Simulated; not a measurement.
Diffusion-limited precipitation (Ham) of oxygen in silicon, with curvature and internal gettering. Changing the precipitate density N. Computed by a small Python program. Command: `OMP_NUM_THREADS=1 python calculate.py 3028326 3028327 out.jsonl oxyprecip sweep`. One thread of a shared host (Intel(R) Xeon(R) Processor @ 2.30GHz), about 0.03 s of CPU time with the checks.

N equal spheres grow from a supersaturated solution; each draws the steady flux of an isolated sphere, and the matrix concentration C falls as they grow.

Inputs (values chosen for the exercise, modelled on interstitial oxygen and iron in Czochralski silicon):

| quantity | value | unit |
|---|---|---|
| oxygen concentration C0 | 1e+18 | 1/cm^3 |
| solubility prefactor | 8.2e+22 | 1/cm^3 |
| solubility energy | 1.53 | eV |
| diffusion prefactor | 0.15 | cm^2/s |
| diffusion energy | 2.55 | eV |
| oxygen density in the precipitate C_p | 4.6e+22 | 1/cm^3 |
| interface energy gamma | 0.51 | J/m^2 |
| starting radius r0 | 3.4 | nm |
| temperature T | 875 | C |
| time t | 10 | h |
| metal diffusion prefactor | 0.0011 | cm^2/s |
| metal diffusion energy | 0.678 | eV |
| gettering temperature T_g | 300 | C |

Constants: k_B = 8.617333262e-05 eV/K; k_B = 1.380649e-23 J/K.

Method:
- C* and D are prefactor x exp(-energy/(k_B T)); S = C0/C*; capillary length l = 2 gamma/(C_p k_B T); critical radius r_c = l/ln S (strain ignored).
- Temperatures in kelvin are T(C) + 273.15.
- Final radius without curvature: r_f = (r0^3 + 3 (C0 - C*)/(4 pi N C_p))^(1/3); time constant tau = 1/(4 pi N D r_f). Early law: r^2 = r0^2 + 2 D t (C0 - C*)/C_p.
- dr/dt = D (C - C* exp(l/r))/(C_p r), C = C0 - (4 pi/3) N C_p (r^3 - r0^3), integrated adaptively (tolerance 1e-10); oxygen precipitated = C0 - C, its share of the excess = (C0 - C)/(C0 - C*).
- The precipitates act as perfect sinks: tau_g = 1/(4 pi N r D_m) with r after the time t, D_m = prefactor x exp(-energy/(k_B T_g)); mean spacing N^(-1/3).

One run for each value:

| precipitate density N (1/cm^3) | radius r (nm) | oxygen precipitated (1/cm^3) | time constant tau (h) | gettering time tau_g (s) |
|---|---|---|---|---|
| 1.00e+07 | 12.618 | 3.7952e+12 | 2.8762e+04 | 5.2498e+06 |
| 6.00e+07 | 12.618 | 2.2771e+13 | 8.7106e+03 | 8.7497e+05 |
| 3.00e+08 | 12.618 | 1.1385e+14 | 2.9790e+03 | 1.7500e+05 |
| 2.00e+09 | 12.616 | 7.5870e+14 | 8.4099e+02 | 2.6253e+04 |
| 1.00e+10 | 12.609 | 3.7865e+15 | 2.8761e+02 | 5.2538e+03 |
| 6.00e+10 | 12.561 | 2.2460e+16 | 8.7092e+01 | 8.7891e+02 |
| 3.00e+11 | 12.342 | 1.0641e+17 | 2.9767e+01 | 1.7890e+02 |
| 2.00e+12 | 11.055 | 5.0545e+17 | 8.3672e+00 | 2.9962e+01 |
| 1.00e+13 | 8.061 | 9.3347e+17 | 2.8060e+00 | 8.2178e+00 |

Describe and explain the trends.

Over the rows, radius r (nm) falls from 12.6 to 8.06; oxygen precipitated (1/cm^3) rises from 3.80e12 to 9.33e17 (exponent d ln y / d ln x 1.00 between the first rows and 0.38 between the last); time constant tau (h) falls from 28800 to 2.81 (exponent d ln y / d ln x about -0.67 throughout). At the low end the exponent of radius r is 0.00, close to 0: particles grow independently. At the low end the exponent of oxygen precipitated is 1.00, close to 1: particles grow independently. The exponent of time constant tau stays between -0.68 and -0.67, near -0.67: tau goes as 1/(N r_f), with r_f as N^(-1/3). At the low end the exponent of gettering time tau_g is -1.00, close to -1: more sinks of the same size.

Caution (all rows): one size class, no nucleation, no strain and no self-interstitials: real distributions coarsen, and the sinks work only while the metal is supersaturated.
